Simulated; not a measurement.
Worked calculation: virtual-crystal alloy A(1-x)B(x) in sp3s* tight binding. Values are carried at full precision from step to step, so a last printed digit may differ when a step is redone from the rounded ones.

Virtual crystal: a(x) = (1 - x) aA + x aB (Vegard); the six levels are averaged linearly; the seven couplings follow Harrison's rule, V(x) a(x)^2 = (1 - x) V_A aA^2 + x V_B aB^2. No spin-orbit coupling and no disorder. Gaps are measured from the top of the valence band at Gamma; the Delta value is the minimum on (kx,0,0) for kx from 0.5 to 1.

Values chosen for the exercise (A near a published set for AlAs, B for InAs; such sets place X and L only to about 0.5 eV; the results hold for these values, not for the real material):

| symbol | value | unit | meaning |
|---|---|---|---|
| aA | 5.665 | angstrom | lattice constant of A |
| aB | 6.058 | angstrom | of B |
| pA | (-7.541, 0.98, -1.159, 3.596, 7.463, 6.732, -6.659, 1.884, 4.306, 5.122, 5.492, 4.535, 4.99) | eV | order Esa, Epa, Esc, Epc, Exa, Exc, Vss, Vxx, Vxy, Vsapc, Vscpa, Vxapc, Vpaxc |
| pB | (-9.574, 0.912, -2.729, 3.71, 7.409, 6.755, -5.597, 1.836, 4.462, 3.031, 5.422, 3.369, 3.925) | eV | the same for B |
| x | 0.77 |  | fraction of B |

## Parameters of the alloy

Form a(x) and the thirteen parameters.

a(x) = 5.9676 angstrom

parameters (eV): Esa -9.1064, Epa 0.9276, Esc -2.3679, Epc 3.6838, Exa 7.4214, Exc 6.7497, Vss -5.8214, Vxx 1.8474, Vxy 4.4331, Vsapc 3.4667, Vscpa 5.4407, Vxapc 3.6133, Vpaxc 4.1488

Against a plain linear average the 1/a^2 rule changes Vss by +19.8 meV and Vxy by +7.0 meV.

## Levels at Gamma

The parameters stand in the order Esa, Epa, Esc, Epc, Exa, Exc, Vss, Vxx, Vxy, Vsapc, Vscpa, Vxapc, Vpaxc. At k = 0 the s levels are the roots of [[Esa, Vss], [Vss, Esc]] and the p levels those of [[Epa, Vxx], [Vxx, Epc]]; the direct gap runs from the lower p root to the lower of the two upper roots.

s roots (eV): -12.4633  0.9890

p roots (eV): 0.0010  4.6104

direct gap = 0.9880 eV

The lowest empty level at Gamma is s-like.

## The Hamiltonian at L

sp3s* tight binding, nearest neighbours only: anion (a) at 0, cation (c) at a/4 (1,1,1), orbitals s, px, py, pz, s* on each; k in units of 2 pi/a. With phases e_j = exp(i (pi/2) k.n_j) for n = (1,1,1), (1,-1,-1), (-1,1,-1), (-1,-1,1): g0 = (e1+e2+e3+e4)/4, g1 = (e1+e2-e3-e4)/4, g2 = (e1-e2+e3-e4)/4, g3 = (e1-e2-e3+e4)/4. The diagonal holds the levels Esa, Epa, Exa (s*) and Esc, Epc, Exc. Anion-cation block: <sa|sc> = Vss g0; <sa|xc> = Vsapc g1; <xa|sc> = -Vscpa g1; <xa|xc> = Vxx g0; <xa|yc> = <ya|xc> = Vxy g3, <xa|zc> = <za|xc> = Vxy g2, <ya|zc> = <za|yc> = Vxy g1; <s*a|xc> = Vxapc g1; <xa|s*c> = -Vpaxc g1; y and z take g2 and g3 in place of g1; s-s* and s*-s* vanish.

k = (1/2,1/2,1/2); parameters in the order Esa, Epa, Esc, Epc, Exa, Exc, Vss, Vxx, Vxy, Vsapc, Vscpa, Vxapc, Vpaxc.

g0, g1, g2, g3: 0.3536-0.3536i  -0.3536+0.3536i  -0.3536+0.3536i  -0.3536+0.3536i

H (eV), lower triangle (Hermitian):
```
                  sa               xa               ya               za              s*a       sc
sa           -9.1064
xa                 0           0.9276
ya                 0                0           0.9276
za                 0                0                0           0.9276
s*a                0                0                0                0           7.4214
sc   -2.0582-2.0582i   1.9236+1.9236i   1.9236+1.9236i   1.9236+1.9236i                0  -2.3679
xc   -1.2257-1.2257i   0.6531+0.6531i  -1.5673-1.5673i  -1.5673-1.5673i  -1.2775-1.2775i        0
yc   -1.2257-1.2257i  -1.5673-1.5673i   0.6531+0.6531i  -1.5673-1.5673i  -1.2775-1.2775i        0
zc   -1.2257-1.2257i  -1.5673-1.5673i  -1.5673-1.5673i   0.6531+0.6531i  -1.2775-1.2775i        0
s*c                0   1.4668+1.4668i   1.4668+1.4668i   1.4668+1.4668i                0        0

         xc      yc      zc     s*c
xc   3.6838
yc        0  3.6838
zc        0       0  3.6838
s*c       0       0       0  6.7497
```

## Levels at L

Diagonalise H; four bands are filled. The top of the valence band is the lower p root at Gamma.

levels (eV): -10.8485  -6.2165  -1.1236  -1.1236  1.6187  3.9576  5.7350  5.7350  8.4687  10.3282

gap from the valence top to L = 1.6178 eV

## The three valleys

The same at Gamma, along Delta and at L.

gaps (eV): Gamma 0.9880, Delta 2.2284, L 1.6178

position of the Delta minimum = 1.000 2 pi/a

In this model the alloy is direct, with its lowest valley at Gamma and the next 630 meV above. The bowing from disorder and bond relaxation, left out here, lowers real gaps, by tenths of an eV in badly matched pairs.

## Checks

- Direct gap from the blocks against the full matrix: both 0.987996.

Run: a small program, `OMP_NUM_THREADS=1 python calculate.py 1451473 1451474 out.jsonl`; Intel(R) Xeon(R) Processor @ 2.30GHz, one thread, shared host; about 0.05 s of CPU time with all checks.
